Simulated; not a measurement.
Inside a calculation. Model: image-sensor pixel with a pinned photodiode, signal and noise.

A small program, `OMP_NUM_THREADS=1 python calculate.py 2630059 2630060 out.jsonl`; Intel Xeon 2.30GHz, shared host, one thread, about 0.01 s. Printed values are rounded.

A buried n layer between a heavily doped p+ surface layer and a p layer is emptied into a floating diffusion, read through a source follower with correlated double sampling (reset noise cancelled). One-dimensional abrupt junctions; no blooming, lag or crosstalk.

Inputs (values chosen for the exercise); material values close to those of silicon: temperature T = 273 K; band gap Eg = 1.11 eV; relative permittivity of the semiconductor eps_r = 11.5; conduction-band density of states at T Nc = 2.46e19 cm^-3; valence-band density of states at T Nv = 2.27e19 cm^-3; photodiode area A = 0.45 um^2; doping of the buried n layer Nn = 1e17 cm^-3; thickness of that layer a = 190 nm; doping of the p layer below Np = 1.6e16 cm^-3; built-in voltage Vb = 0.8 V; floating-diffusion capacitance Cf = 1.7 fF; usable swing of the floating diffusion dV = 1.1 V; source-follower gain As = 0.93; read noise at the output vn = 92 uV; absorption coefficient (light near 650 nm) al = 0.27 1/um; optical loss before the silicon Rf = 0.13; dead layer x1 = 0.1 um; depth of collection x2 = 3 um; generation lifetime tg = 0.0049 s; depleted depth Wd = 1.1 um; diffusion dark flux per ni^2 Jd = 1.2e6 x 1e-20 cm^4/s; gain non-uniformity pr = 1.2 %; exposure ti = 10 ms; photons on the photodiode per exposure Ph = 54.

Constants: q = 1.602176634e-19 C, kB = 1.380649e-23 J/K, Vt = kB T/q, eps0 = 8.8541878128e-14 F/cm where lengths are in cm. Results are converted to the units shown.

## Pinning voltage and diode capacity

With k = 1 + Nn/Np, the two depletion regions meet at depth x = a sqrt(k)/(1 + sqrt(k)) from the p+ side; pinning voltage Vp = q Nn x^2/(2 eps0 eps_r) - Vb. Electrons in the diode at zero bias: Nn A [a - x0 (1 + 1/sqrt(k))], x0 = sqrt(2 eps0 eps_r Vb/(q Nn)).

k = 7.25
x = 138.5455 nm
Vp = 0.7101450 V
diode capacity = 2326.972 electrons

## Full well, conversion gain and read noise

Floating-diffusion limit Cf dV/q; full well FW is the smaller of the two; conversion gain CG = q As/Cf; read noise in electrons vn/CG. Reset noise sqrt(kB T Cf)/q is listed for comparison.

floating-diffusion limit = 11671.62 electrons
FW = 2326.972 electrons
CG = 87.64849 uV/electron
read noise = 1.049647 electrons
reset noise = 15.79927 electrons

The photodiode limits the full well. Without double sampling the reset noise would be 15.1 times the read noise.

## Quantum efficiency and dark current

QE = (1 - Rf)[exp(-al x1) - exp(-al x2)]. ni = sqrt(Nc Nv) exp(-Eg/(2 Vt)), Eg in volts; dark rates ni Wd A/tg (generation) and Jd ni^2 A (diffusion).

QE = 0.4597978
ni = 1.342077e9 cm^-3
generation rate = 0.1355772 electrons/s
diffusion rate = 9.726328e-5 electrons/s

Of the light that enters, 2.7 % is lost in the dead layer and 44 % passes the collecting depth.

## Noise budget

Signal S = QE Ph; variance = S + dark rate x ti + (read noise)^2 + (pr S)^2; SNR = 20 log10(S/noise); dynamic range 20 log10(FW/noise at S = 0).

S = 24.82908 electrons
variances (electrons^2): photon shot 24.82908, dark shot 0.001356745, read 1.101760, non-uniformity 0.08877358
noise = 5.101075 electrons
SNR = 13.74598 dB
dynamic range = 66.90961 dB

The largest part, 95.4 % of the variance, is photon shot noise.
